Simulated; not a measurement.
Inside a calculation. Model: silicon, its oxide and volatile SiO: active and passive oxidation, oxide removal in vacuum and hydrogen. Computed by a small Python program that keeps every step. Command: `OMP_NUM_THREADS=1 python calculate.py 3022398 3022399 out.jsonl sioeq walk`. One thread of a shared host (Intel(R) Xeon(R) Processor @ 2.30GHz), about 0.01 s of CPU time with the checks. Intermediate numbers are printed to about 7 digits and carried at full precision; extremes and crossings named in words are read from the listed rows.

Ideal gases, pure solids, standard pressure 1e5 Pa; N_Si = 49.9 atoms/nm^3, N_ox = 22.1 SiO2/nm^3, masses SiO 44.085 u and O2 31.998 u.

Inputs (values chosen for the exercise, modelled on the Si-O-H system):
```
quantity                                            value       unit
dH of Si + SiO2 -> 2 SiO(g)                         697.1     kJ/mol
dS of Si + SiO2 -> 2 SiO(g)                           330  J/(mol K)
temperature T                                        1100          K
total pressure p                                    10000         Pa
oxidant fraction y                                     25        ppm
gas diffusivity of the oxidant at 273 K and 1e5 Pa   0.18     cm^2/s
diffusivity ratio D(SiO)/D(oxidant)                  0.59          -
boundary layer delta                                  1.9         cm
oxide thickness d                                     2.3         nm
evaporation coefficient alpha of SiO                 0.01          -
```

Ambient: O2 in an inert gas.

Constants: R = 8.314462618 J/(mol K); u = 1.6605390666e-27 kg; k_B = 1.380649e-23 J/K; e = 1.602176634e-19 C; N_A = 6.02214076e+23 1/mol.

## SiO pressure over Si and SiO2

At the Si/SiO2 contact p_eq(SiO) = 1e5 Pa x exp[-(dH - T dS)/(2 R T)]. Free evaporation: flux = alpha p_eq/sqrt(2 pi M k_B T); two SiO remove one SiO2, so the oxide thins at flux/(2 N_ox).

p_eq(SiO) = 0.001168456 Pa

evaporation flux = 0.1398024 1/(nm^2 s)

thinning rate = 0.003162950 nm/s

time to remove the oxide in vacuum = 727.1692 s

p_eq rises a decade for each 66 K. Caution: real oxides go by voids that nucleate and spread, which takes longer than uniform thinning.

## Active or passive

At the Si/SiO2 contact p_eq(SiO) = 1e5 Pa x exp[-(dH - T dS)/(2 R T)]. Wagner's model: across one boundary layer the oxidant flows in and SiO out, 2 Si + O2 -> 2 SiO, so p_SiO(surface) = 2 p_ox/ratio of diffusivities. Oxide forms when this reaches p_eq: p_c = (1/2) [D(SiO)/D(ox)] p_eq. D = D0 (T/273)^1.75 (1e5/p); etch rate when active = 2 D p_ox/(delta k_B T N_Si). The oxidant pressure at the surface is taken as zero. p_ox = y p.

oxidant pressure p_ox = 0.25 Pa

critical pressure p_c = 3.446946e-04 Pa

p_ox/p_c = 725.2796

etch rate at min(p_ox, p_c) = 0.005925305 nm/min

temperature above which the surface stays bare = 1329.836 K

Passive: oxide covers the surface; the rate given is the largest active one, reached just below p_c.

## Removing the oxide in this ambient

The net loss of SiO is the evaporation flux alpha p_eq/sqrt(2 pi M k_B T) in series with diffusion, D(SiO) p_eq/(delta k_B T) with D(SiO) = ratio x D0 (T/273)^1.75 (1e5/p), less the oxidant supply, p_ox/p_c times that diffusion flux; time = 2 N_ox d/flux; none if the net flux is not positive (shown as 0).

net flux of SiO = 0 1/(nm^2 s)

bake time = 0 s

The oxide cannot be removed at this T.

## The boundary against temperature

The formulas are those given above.

Boundary:
```
T (K)  p_eq(SiO) (Pa)      p_c (Pa)   p_c/p (ppm)  largest etch rate, at p_ox = p_c (nm/min)  state at p_ox
973      8.078222e-06  2.383075e-06  2.383075e-04                               3.736406e-05        passive
1048     1.763530e-04  5.202414e-05  5.202414e-03                               8.623977e-04        passive
1123     2.550291e-03  7.523360e-04  7.523360e-02                               1.313495e-02        passive
1198     2.639543e-02  7.786651e-03  7.786651e-01                               1.427003e-01        passive
1273     2.074319e-01  6.119240e-02  6.119240e+00                               1.173682e+00        passive
1348     1.295960e+00  3.823082e-01  3.823082e+01                               7.654428e+00         active
1423     6.674680e+00  1.969031e+00  1.969031e+02                               4.105706e+01         active
1498     2.917362e+01  8.606219e+00  8.606219e+02                               1.864996e+02         active
```

From 973 to 1498 K the tolerated oxidant rises by 6.6 decades, with the slope dH/2 = 3.61 eV. The given ambient is active in 3 of the eight rows. At 973 K a bare surface needs under 2.4e-6 Pa of oxidant, which is why cool epitaxy needs ultraclean gas, low pressure or high vacuum.

Checks made by the program: van 't Hoff slope (relative difference below 1e-10).
